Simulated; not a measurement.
Worked calculation: Monte Carlo simulation of one carrier in a uniform electric field. Computed by a small Python program that keeps every step. Command: `OMP_NUM_THREADS=1 python calculate.py 3017376 3017377 out.jsonl mcfl walk`. One thread of a shared host (Intel(R) Xeon(R) Processor @ 2.30GHz), about 3 s of CPU time with the checks. Intermediate numbers are printed to about 6 digits and carried at full precision; extremes and crossings named in words are read from the listed rows.

The force e F acts along +z. Flights end at the constant total rate Gamma; the part of Gamma that the real rates do not fill is self-scattering, which leaves k unchanged. One valley, no impurities and no intervalley scattering.

Inputs (values chosen for the exercise, modelled on 4H-SiC):

| quantity | value | unit |
|---|---|---|
| effective mass m | 0.355 | m_0 |
| non-parabolicity alpha | 0.33 | 1/eV |
| static permittivity eps_s | 9.7 | - |
| high-frequency permittivity eps_inf | 6.5 | - |
| density rho | 3210 | kg/m^3 |
| sound velocity v_l | 13600 | m/s |
| acoustic deformation potential D_A | 13 | eV |
| optical phonon energy hbar w | 121 | meV |
| lattice temperature T | 250 | K |
| electric field F | 15 | kV/cm |
| energy E_max up to which Gamma must cover the rates | 0.4 | eV |
| seed of the random numbers | 17792 | - |

Crystal: polar. Band: Kane.

starting wave vector (1/nm): -0.28  0.033  0.28

Constants: k_B = 1.380649e-23 J/K; e = 1.602176634e-19 C; hbar = 1.054571817e-34 J s; m_0 = 9.1093837015e-31 kg; hbar = 6.582119569e-16 eV s; eps_0 = 8.8541878128e-12 F/m; k_B = 8.617333262e-05 eV/K.

## Total rate Gamma

Kane band: hbar^2 k^2/(2 m) = E (1 + alpha E), speed v = hbar k/(m (1 + 2 alpha E)), states per spin, volume and energy g(E) = m k (1 + 2 alpha E)/(2 pi^2 hbar^2); overlap factors are set to 1. Masses are multiplied by m_0 and all formulas are in SI units. Phonon occupation N_q = 1/(exp(hbar w/(k_B T)) - 1). Acoustic deformation potential (elastic, equipartition, absorption and emission together): 1/tau = 2 pi k_B T D_A^2 g(E)/(hbar rho v_l^2). Polar optical, unscreened: W = e^2 w (1/eps_inf - 1/eps_s) m (1 + 2 alpha E') ln|(k + k')/(k - k')| / (4 pi eps_0 hbar^2 k), times N_q for absorption (E' = E + hbar w) and N_q + 1 for emission (E' = E - hbar w > 0), with alpha = 0 for a parabolic band; mean cosine of the angle <cos> = (k^2 + k'^2)/(2 k k') - 1/ln|(k + k')/(k - k')|. Gamma is 1.05 times the largest total rate on the grid E = (j + 1/2) E_max/400, j = 0..399.

largest total rate = 89.9707 1e12/s

energy of the largest rate = 399.5 meV

Gamma = 94.4692 1e12/s

## Flight 1

Random numbers (0.02 to 0.98, from up to 60 sets tried for early real events), one row a flight:
```
       r1      r2      r3      r4
1  0.1537  0.5812  0.5034  0.2892
2  0.6958  0.7623  0.2890  0.7755
3  0.5334  0.3935  0.1421  0.8895
4  0.5487  0.5961  0.8919  0.9213
5  0.1845  0.2350  0.3356  0.4805
6  0.5887  0.2074  0.3973  0.1365
7  0.9254  0.1625  0.7732  0.7821
```

Flight: t = -ln(r1)/Gamma; k_z grows by e F t/hbar; E follows from the band; dz = (E_end - E_start)/(e F). Use row 1 of the random numbers.

flight time t = 19.8239 fs

k at the end of the flight (1/nm): -0.280000  0.033000  0.325177

energy at the end = 19.7507 meV

displacement dz = 1.93280 nm

## Scattering event 1

Choice: with cumulative rates in the order acoustic, absorption, emission, the process is the first whose sum exceeds r2 Gamma; if none, self-scattering. Final state: E' = E, E + hbar w or E - hbar w gives k'. Isotropic processes: cos(theta) = 1 - 2 r3 from the z axis, phi = 2 pi r4, k' (sin theta cos phi, sin theta sin phi, cos theta). Polar processes: cos(b) = [1 + xi - (1 + 2 xi)^r3]/xi, xi = 2 k k'/(k - k')^2, b from the old direction n; new direction cos b n + sin b (cos phi e1 + sin phi e2), e1 = (z x n)/|z x n|, e2 = n x e1.

cumulative rates (1e12/s): acoustic 0.96509, absorption 1.41228, emission 1.41228

r2 Gamma = 54.9055 1e12/s

Process chosen: self-scattering

k after event 1, the start of the next flight (1/nm): -0.280000  0.033000  0.325177

## Flight 2

Use row 2 of the random numbers.

flight time t = 3.83927 fs

k at the end of the flight (1/nm): -0.280000  0.033000  0.333926

energy at the end = 20.3615 meV

displacement dz = 0.407211 nm

## Scattering event 2

The formulas are those given above.

cumulative rates (1e12/s): acoustic 0.98038, absorption 1.42734, emission 1.42734

r2 Gamma = 72.0139 1e12/s

Process chosen: self-scattering

k after event 2, the start of the next flight (1/nm): -0.280000  0.033000  0.333926

## All printed flights

Drift estimate: sum dz / sum t.

Flights:

| flight | t (fs) | E at the end (meV) | dz (nm) | process | k_x (1/nm) | k_y (1/nm) | k_z (1/nm) |
|---|---|---|---|---|---|---|---|
| 1 | 19.8239 | 19.7507 | 1.93280 | self-scattering | -0.28 | 0.033 | 0.325177 |
| 2 | 3.8393 | 20.3615 | 0.40721 | self-scattering | -0.28 | 0.033 | 0.333926 |
| 3 | 6.6528 | 21.4577 | 0.73082 | self-scattering | -0.28 | 0.033 | 0.349087 |
| 4 | 6.3534 | 22.5493 | 0.72770 | self-scattering | -0.28 | 0.033 | 0.363566 |
| 5 | 17.8905 | 25.8565 | 2.20483 | self-scattering | -0.28 | 0.033 | 0.404337 |
| 6 | 5.6086 | 26.9640 | 0.73835 | self-scattering | -0.28 | 0.033 | 0.417118 |
| 7 | 0.8207 | 27.1289 | 0.10992 | self-scattering | -0.28 | 0.033 | 0.418988 |

drift estimate from these flights = 112342 m/s

7 of the 7 flights end in self-scattering. So few flights say little about the drift velocity: the estimate is noise at this length.

## Low-field mobility from the linear Boltzmann equation

On the grid E_j = (j + 1/2) hbar w/12 up to 20 k_B T + 2 hbar w, solve (sum of rates) l(E) = v(E) + W_abs <cos> l(E + hbar w) + W_em <cos> l(E - hbar w); mu_0 = e sum g v l exp(-E/k_B T)/(3 k_B T sum g exp(-E/k_B T)).

low-field mobility mu_0 = 2565.68 cm^2/(V s)

## Long runs: velocity against field

Each row: 250 carriers from a thermal start, 1600 flights each, the first half discarded, random numbers not printed; the error is the standard error over ten groups; the mean energy is taken at the ends of flights, which sample time evenly. Fields at which more than 0.02 % of the events exceed Gamma are left out.

Monte Carlo results:

| F (kV/cm) | drift velocity (1e5 m/s) | error (1e5 m/s) | mu_0 F (1e5 m/s) | mean energy (meV) | real events (%) |
|---|---|---|---|---|---|
| 3.8 | 0.635 | 0.0190 | 0.9750 | 50.8 | 2.65 |
| 7.5 | 0.943 | 0.0110 | 1.9243 | 52.6 | 3.11 |
| 15.0 | 1.240 | 0.0150 | 3.8485 | 56.8 | 4.16 |
| 30.0 | 1.500 | 0.0062 | 7.6971 | 64.6 | 6.59 |
| 60.0 | 1.700 | 0.0052 | 15.3941 | 78.2 | 11.80 |

At the lowest field the drift velocity is 0.65 +/- 0.02 of the ohmic value mu_0 F, at the highest 0.11 +/- 0.00. The mean energy goes from 51 to 78 meV against the parabolic-band thermal value 3 k_B T/2 = 32 meV: the carriers heat, more of them reach the emission threshold, where they lose momentum, and the curve bends below the ohmic line. Only 3 to 12 % of the events are real; the rest is the price of a constant Gamma. Where hbar w is several k_B T, energy relaxes slowly and the low-field energies may still be drifting.

Checks made by the program: energy gained in the printed flights against e F dz (relative difference 2e-10).
